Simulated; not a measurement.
# Convergence with the energy grid

Model: electron mobility of a polar semiconductor by Rode's iterative solution of the Boltzmann equation. Computed by a small Python program. Command: `OMP_NUM_THREADS=1 python calculate.py 3019537 3019538 out.jsonl rode sweep`. One thread of a shared host (Intel(R) Xeon(R) Processor @ 2.30GHz), about 0.04 s of CPU time with the checks.

The distribution is f(E) + e F l(E) (-df/dE) cos(theta) for a weak field F, theta counted from the force; l(E) is a mean free path. Elastic processes enter by their momentum rate, polar optical phonons by out- and in-scattering terms. One valley only: where upper valleys lie close, measured mobilities are lower. The density n is prescribed, even where a narrow-gap material would have more intrinsic carriers.

Inputs (values chosen for the exercise, modelled on ZnO):
```
quantity,value,unit
effective mass m,0.262,m_0
non-parabolicity alpha,0.16,1/eV
static permittivity eps_s,8.1,-
high-frequency permittivity eps_inf,3.7,-
density rho,5610,kg/m^3
sound velocity v_l,6780,m/s
acoustic deformation potential D_A,8.6,eV
optical phonon energy hbar w,71.8,meV
electron density n,1.7e+17,1/cm^3
compensation ratio C,0,-
temperature T,300,K
iteration cap,200,-
```

Band: Kane. Elastic processes: acoustic, impurity.

Constants: k_B = 8.617333262e-05 eV/K; m_0 = 9.1093837015e-31 kg; e = 1.602176634e-19 C; hbar = 1.054571817e-34 J s; eps_0 = 8.8541878128e-12 F/m; k_B = 1.380649e-23 J/K; hbar = 6.582119569e-16 eV s.

Method:
- Kane band: hbar^2 k^2/(2 m) = E (1 + alpha E), speed v = hbar k/(m (1 + 2 alpha E)), states per spin, volume and energy g(E) = m k (1 + 2 alpha E)/(2 pi^2 hbar^2); overlap factors are set to 1. Masses are multiplied by m_0 and all formulas are in SI units.
- The reduced Fermi level eta = E_F/(k_B T) solves n = 2 Z int g f dE with f = 1/(1 + exp(x - eta)) (Z = 1 unless valleys are given); screening length L_s = sqrt(eps_s eps_0 k_B T/(e^2 dn/deta)), dn/deta = 2 Z int g f (1 - f) dE.
- Integrals over x = E/(k_B T) use 160 Gauss-Legendre points in u = sqrt(x) from 0 to sqrt(max(eta, 0) + 32).
- N_I = n (1 + C)/(1 - C).
- Phonon occupation N_q = 1/(exp(hbar w/(k_B T)) - 1).
- Acoustic deformation potential (elastic, equipartition, absorption and emission together): 1/tau = 2 pi k_B T D_A^2 g(E)/(hbar rho v_l^2).
- Singly charged impurities, momentum relaxation: 1/tau = N_I e^4 m (1 + 2 alpha E) Phi/(8 pi (eps_s eps_0)^2 hbar^3 k^3), with alpha = 0 for a parabolic band.
- Brooks-Herring: Phi = ln(1 + b) - b/(1 + b), b = 4 k^2 L_s^2.
- Polar optical, unscreened: W = e^2 w (1/eps_inf - 1/eps_s) m (1 + 2 alpha E') ln|(k + k')/(k - k')| / (4 pi eps_0 hbar^2 k), times N_q for absorption (E' = E + hbar w) and N_q + 1 for emission (E' = E - hbar w > 0), with alpha = 0 for a parabolic band; mean cosine of the angle <cos> = (k^2 + k'^2)/(2 k k') - 1/ln|(k + k')/(k - k')|.
- Energy grid E_j = (j + 1/2) hbar w/s, j = 0, 1, ..., up to (max(eta, 0) + 18) k_B T, so that E_j +/- hbar w are grid points; l = 0 beyond the grid; integrals are sums times the spacing.
- With f' = f(E'): out-scattering S_o = sum over absorption and emission of W (1 - f')/(1 - f); nu = sum of elastic rates; the in-scattering weights are c+ = W_abs <cos> (1 - f')/(1 - f) for E' = E + hbar w and c- likewise for emission.
- Iteration: l_new(E) = [v(E) + c+ l(E + hbar w) + c- l(E - hbar w)]/(nu + S_o), from l = 0.
- mu = e sum g v l f (1 - f) / (3 k_B T sum g f) over the grid; stop when mu changes by less than 1e-8 of itself.
- Self-energy RTA: l = v/(nu + S_o), the first iteration. Momentum RTA: l = v/(nu + S_o - c+ v(E + hbar w)/v - c- v(E - hbar w)/v), listed only where the denominator is positive on the whole grid. The polar-only value solves the same system with nu = 0; the elastic value takes l = v/nu.

One run for each value:
```
grid points per phonon energy s,mobility mu (cm^2/(V s)),polar-phonon mobility (cm^2/(V s)),elastic mobility (cm^2/(V s))
2,283.8,421.9,1459
4,285.7,419.1,1506
6,289.3,422.5,1525
10,292.4,426.0,1539
16,294.0,428.0,1546
24,294.8,429.0,1549
40,295.4,429.8,1551
```

Over the rows, mobility mu (cm^2/(V s)) rises from 284 to 295 (exponent d ln y / d ln x 0.0096 between the first rows and 0.0040 between the last); polar-phonon mobility (cm^2/(V s)) goes from 422 through a minimum among these rows, 419 at 4.00, to 430; elastic mobility (cm^2/(V s)) rises from 1460 to 1550 (exponent d ln y / d ln x 0.045 between the first rows and 0.0026 between the last). Against the finest grid, mu is off by -3.9 % in the first row and -0.2 % in the last but one.

Caution (rows 2): the energy grid is coarser than k_B T, so the mobilities carry a noticeable discretisation error.

Extremes, crossings and ranges named in words are read from the listed rows.
